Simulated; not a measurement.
Inside a calculation. Model: speciation in dilute and buffered hydrofluoric acid, oxide etch rate and bath loading. Computed by a small Python program that keeps every step. Command: `OMP_NUM_THREADS=1 python calculate.py 3120428 3120429 out.jsonl hfetch walk`. One thread of a shared host (Intel(R) Xeon(R) Processor @ 2.30GHz), about 0.01 s of CPU time with the checks. Intermediate numbers are printed to about 5 digits and carried at full precision; extremes and crossings named in words are read from the listed rows.

Concentrations stand for activities, NH4+ and Cl- are spectators, and water ionisation is neglected. H, F and HF2 denote the ions H+, F- and HF2-. The base temperature is 298 K.

Inputs (values chosen for the exercise, of the order of those for thermal oxide at room temperature):
```
quantity                          value            unit
HF added                           0.44           mol/L
NH4F added                            0           mol/L
HCl added                          0.72           mol/L
K1 = [H][F]/[HF]                 0.0007           mol/L
K2 = [HF2]/([HF][F])               4.11           L/mol
K3 = [H2F2]/[HF]^2                    0           L/mol
rate constant of neutral HF k_a     8.7  nm L/(min mol)
rate constant of HF2 k_b             60  nm L/(min mol)
activation energy                  0.45              eV
temperature error                   1.9               K
oxide removed per wafer             240              nm
wafer diameter                       20              cm
bath volume                           5               L
wafers processed                   1000               -
```

Constants: k_B = 8.617333262e-05 eV/K.

## One trial

Fluoride balance: [HF] + [F] + 2 [HF2] + 2 [H2F2] = HF added + NH4F added. Acid balance: [H] + [HF] + [HF2] + 2 [H2F2] = HF added + HCl added. For a trial [H], [HF] = [H][F]/K1, and the fluoride balance is a quadratic in [F]. Take pH = 3. The residual is the left side of the acid balance less the right.

[F] = 0.11605 mol/L

[HF] = 0.16579 mol/L

[HF2] = 0.079078 mol/L

[H2F2] = 0 mol/L

residual = -0.91413 mol/L

The residual is negative, so the pH lies below 3.

## Bisection in pH

Ten halvings of the interval from -1 to 7; a positive residual moves the lower end up.

Steps:
```
step        low     high  trial pH  residual (mol/L)
1     -1.000000  7.00000    3.0000       -9.1413e-01
2     -1.000000  3.00000    1.0000       -6.2822e-01
3     -1.000000  1.00000    0.0000        2.7914e-01
4      0.000000  1.00000    0.5000       -4.0646e-01
5      0.000000  0.50000    0.2500       -1.5918e-01
6      0.000000  0.25000    0.1250        2.8749e-02
7      0.125000  0.25000    0.1875       -7.1940e-02
8      0.125000  0.18750    0.1562       -2.3400e-02
9      0.125000  0.15625    0.1406        2.2071e-03
10     0.140625  0.15625    0.1484       -1.0711e-02
```

## Equilibrium

The root is refined to 1e-13 in pH = -log10 [H].

pH = 0.14195

[F] = 4.2517e-04 mol/L

[HF] = 0.43804 mol/L

[HF2] = 7.6546e-04 mol/L

[H2F2] = 0 mol/L

The largest share of the fluorine, 100 %, is in HF. Caution: at ionic strengths above about 0.5 mol/L activities differ much from concentrations, so pH and rates are only indicative.

## Etch rate

Rate = k_a ([HF] + 2 [H2F2]) + k_b [HF2], an empirical two-term form. Time = oxide/rate; a temperature error changes the rate by exp((E_a/k_B)(1/298 - 1/(298 + error))) - 1.

etch rate = 3.8569 nm/min

share of HF2 in the rate = 1.1908 %

etch time = 3733.6 s

rate change from the temperature error = 11.742 %

## Trading HF for NH4F at fixed fluoride

Total fluoride is held at HF + NH4F added, without HCl; x is the share added as HF.

Against x:
```
x         pH  [F] (mol/L)  [HF] (mol/L)  [HF2] (mol/L)  rate (nm/min)
0.05  4.8446      0.40429       0.00826       0.013725         0.8954
0.15  4.2385      0.33582       0.02770       0.038238         2.5353
0.30  3.7197      0.24241       0.06603       0.065782         4.5214
0.40  3.4326      0.18785       0.09911       0.076520         5.4535
0.50  3.1592      0.14044       0.13905       0.080258         6.0252
0.60  2.8878      0.10050       0.18591       0.076793         6.2250
0.75  2.4612      0.05408       0.26716       0.059380         5.8871
0.90  1.9591      0.02246       0.35248       0.032532         5.0185
1.00  1.5686      0.01027       0.39627       0.016730         4.4513
```

[HF2] is largest at x = 0.5 and the rate at x = 0.6 among these rows; HF2 needs both HF and F. At its best the mixture etches 1.40 times as fast as HF alone.

## Bath loading

Loading: SiO2 + 6 HF -> 2 H + SiF6(2-) + 2 H2O. With y mol/L of oxide dissolved, 6 y of fluoride is bound and 4 y of acid is used up: the balances use fluoride - 6 y and acid - 4 y. y = wafers x area x thickness x 0.03745 mol/cm^3/volume, one face of each wafer.

oxide dissolved y = 56.473 mmol/L

pH after loading = 0.079320

rate after loading = 0.88086 nm/min

change of the rate = -77.162 %

Checks made by the program: charge balance [H] + [NH4] = [F] + [HF2] + [Cl] (relative difference below 1e-10).
